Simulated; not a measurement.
Silicon, its oxide and volatile SiO: active and passive oxidation, oxide removal in vacuum and hydrogen: one step, computed by a small program.

Ideal gases, pure solids, standard pressure 1e5 Pa; N_Si = 49.9 atoms/nm^3, N_ox = 22.1 SiO2/nm^3, masses SiO 44.085 u and O2 31.998 u.

Task: SiO pressure over Si and SiO2. At the Si/SiO2 contact p_eq(SiO) = 1e5 Pa x exp[-(dH - T dS)/(2 R T)]. Free evaporation: flux = alpha p_eq/sqrt(2 pi M k_B T); two SiO remove one SiO2, so the oxide thins at flux/(2 N_ox).

Inputs (values chosen for the exercise, modelled on the Si-O-H system):

| quantity | value | unit |
|---|---|---|
| dH of Si + SiO2 -> 2 SiO(g) | 680.2 | kJ/mol |
| dS of Si + SiO2 -> 2 SiO(g) | 331 | J/(mol K) |
| temperature T | 1000 | K |
| oxide thickness d | 1.6 | nm |
| evaporation coefficient alpha of SiO | 0.01 | - |

Constants: R = 8.314462618 J/(mol K); u = 1.6605390666e-27 kg; k_B = 1.380649e-23 J/K.

Give: p_eq(SiO); evaporation flux; thinning rate; time to remove the oxide in vacuum.

Result:

p_eq(SiO) = 7.5859e-05 Pa

evaporation flux = 0.0095194 1/(nm^2 s)

thinning rate = 2.1537e-04 nm/s

time to remove the oxide in vacuum = 7429.1 s

p_eq rises a decade for each 56 K. Caution: real oxides go by voids that nucleate and spread, which takes longer than uniform thinning.
